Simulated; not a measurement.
From one set of inputs to another, one input at a time: photoconductance decay in a wafer: bulk and surface recombination modes, and iron detection by pair splitting. Computed by a small Python program. Command: `OMP_NUM_THREADS=1 python calculate.py 3111112 3111113 out.jsonl pcd ladder`. One thread of a shared host (Intel(R) Xeon(R) Processor @ 2.30GHz), about 0.04 s of CPU time with the checks.

Both faces of the wafer have the same S; injection is low and all coefficients are constant. x runs from -W/2 to W/2.

The inputs printed are set A. Inputs not listed in the table keep their values of set A, so the rows need not describe a real material.

Inputs (values chosen for the exercise, modelled on p-type silicon):
```
quantity                                   value         unit
thickness W                                  200   micrometre
diffusivity D                               29.3       cm^2/s
bulk lifetime tau_b without iron            2400  microsecond
surface recombination velocity S           10000         cm/s
iron density [Fe]                        8.4e+10       1/cm^3
electron cross section of Fe_i             7e-15         cm^2
effective electron cross section of FeB  2.3e-16         cm^2
thermal velocity v_th                    1.1e+07         cm/s
boron density N_A                        2.6e+15       1/cm^3
storage temperature T                        300            K
```

Constants: k_B = 8.617333262e-05 eV/K.

Method:
- Even modes cos(a x) obey b tan b = S W/(2 D) with b = a W/2, odd modes sin(a x) obey -b cot b = S W/(2 D); each decays at the rate 1/tau_b + D a^2.
- tau_eff is the decay time of the first mode. The surface time is 1/(D a^2) of that mode; shortcuts for it are W/(2 S), W^2/(pi^2 D) and their sum, whose error is sum/surface time - 1.
- Low-injection rates add: 1/tau = 1/tau_eff + v_th sigma [Fe], with sigma of FeB before and of Fe_i after the pairs are split; [Fe] = C (1/tau_after - 1/tau_before), C = 1/(v_th (sigma_i - sigma_FeB)); a 1 % change needs about [Fe] = 0.01 C/tau_eff. The value for FeB is an effective one that includes re-emission from its level.
- Association time tau_a = 5.7e5 (T/N_A) exp(0.66 eV/(k_B T)) s with T in K and N_A in 1/cm^3 (an empirical form); the unpaired share is exp(-t/tau_a).

Each row keeps all changes above it:
```
input moved                                        from       to  surface time (microsecond)  drop of the lifetime (%)  tau_a (min)
set A                                                 -        -                  2.2709e+00                     1.399       134.09
thickness W (micrometre)                            200      525                  1.1758e+01                     6.805       134.09
storage temperature T (K)                           300      298                  1.1758e+01                     6.805       158.09
boron density N_A (1/cm^3)                      2.6e+15  3.2e+16                  1.1758e+01                     6.805        12.84
iron density [Fe] (1/cm^3)                      8.4e+10  1.1e+10                  1.1758e+01                     0.949        12.84
effective electron cross section of FeB (cm^2)  2.3e-16  2.8e-16                  1.1758e+01                     0.942        12.84
surface recombination velocity S (cm/s)           10000       35                  7.5786e+02                    31.477        12.84
electron cross section of Fe_i (cm^2)             7e-15    3e-15                  7.5786e+02                    15.679        12.84
```

Surface time goes from 2.27 to 758, a factor 334 in all. The largest single move comes from surface recombination velocity S (a factor 64.5). Drop of the lifetime goes from 1.40 to 15.7, a factor 11.2 in all. The largest single move comes from surface recombination velocity S (a factor 33.4), and iron density [Fe] works against it (a factor 0.139). tau_a goes from 134 to 12.8, a factor 0.0958 in all. The largest single move comes from boron density N_A (a factor 0.0812). The single moves hold for this order of the switches; the total does not depend on the order.

Extremes, crossings and ranges named in words are read from the listed rows.
